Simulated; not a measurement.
X-ray photoelectron analysis of a thin oxide on a semiconductor: attenuation lengths, thickness, angle series and band offsets. From one set of inputs to another, one input at a time. Computed by a small Python program. Command: `OMP_NUM_THREADS=1 python calculate.py 3110274 3110275 out.jsonl xps ladder`. One thread of a shared host (Intel(R) Xeon(R) Processor @ 2.30GHz), about 0.01 s of CPU time with the checks.

The same element is seen in the oxide and in the substrate, at nearly the same kinetic energy; films are flat and uniform, and the work function is ignored.

The inputs printed are set A. Set A is modelled on SiO2 on silicon; the values taken over come from a set modelled on SiO2 on 4H-SiC. Inputs not listed in the table keep their values of set A, so the rows need not describe a real material.

Inputs (values chosen for the exercise, modelled on SiO2 on silicon):

| quantity | value | unit |
|---|---|---|
| photon energy | 1253.6 | eV |
| binding energy of the core level | 99.4 | eV |
| oxide density | 2.14 | g/cm^3 |
| oxide formula mass | 60.08 | g/mol |
| valence electrons per oxide formula | 16 | - |
| oxide gap | 8.78 | eV |
| substrate density | 2.33 | g/cm^3 |
| substrate formula mass | 28.09 | g/mol |
| valence electrons per substrate formula | 4 | - |
| substrate gap | 1.12 | eV |
| oxide thickness d | 0.55 | nm |
| emission angle from the normal | 0 | degrees |
| attenuation length over inelastic mean free path | 0.88 | - |
| carbon overlayer | 0.041 | nm |

Method:
- TPP-2M: lambda = E/(E_p^2 [b ln(c E) - C/E + D/E^2]) in angstrom, E_p = 28.8 sqrt(N_v rho/M), b = -0.10 + 0.944/sqrt(E_p^2 + E_g^2) + 0.069 rho^0.1, c = 0.191/sqrt(rho), U = N_v rho/M, C = 1.97 - 0.91 U, D = 53.4 - 20.8 U, with E = photon energy less binding energy in eV.
- Attenuation length L = factor x lambda.
- R_0 = (rho_o/M_o) L_o/((rho_s/M_s) L_s); peak ratio R = I_ox/I_sub = R_0 [exp(d/(L_o cos theta)) - 1]; hence d = L_o cos theta ln(1 + R/R_0). A carbon layer weakens both peaks alike, by exp(-d_C/(L_o cos theta)) if its L is taken equal to L_o. This R_0 leaves out intrinsic losses from the substrate peak, so calibrated values can be larger.

Each row keeps all changes above it:

| input moved | from | to | ratio R | L in the oxide (nm) | R_0 |
|---|---|---|---|---|---|
| set A | - | - | 0.1104 | 2.9609 | 0.54103 |
| photon energy (eV) | 1253.6 | 1486.6 | 0.0942 | 3.4215 | 0.54037 |
| oxide gap (eV) | 8.78 | 8.83 | 0.0942 | 3.4291 | 0.54157 |
| oxide density (g/cm^3) | 2.14 | 2.21 | 0.0974 | 3.4040 | 0.55518 |
| attenuation length over inelastic mean free path | 0.88 | 0.86 | 0.0998 | 3.3266 | 0.55518 |
| oxide thickness d (nm) | 0.55 | 3.5 | 1.0347 | 3.3266 | 0.55518 |

Which inputs carry the difference?

Ratio R goes from 0.110 to 1.03, a factor 9.37 in all. The largest single move comes from oxide thickness d (a factor 10.4). L in the oxide goes from 2.96 to 3.33, a factor 1.12 in all. The largest single move comes from photon energy (a factor 1.16), and attenuation length over inelastic mean free path works against it (a factor 0.9773). R_0 goes from 0.541 to 0.555, a factor 1.026 in all. The largest single move comes from oxide density (a factor 1.025). The single moves hold for this order of the switches; the total does not depend on the order.

Extremes, crossings and ranges named in words are read from the listed rows.
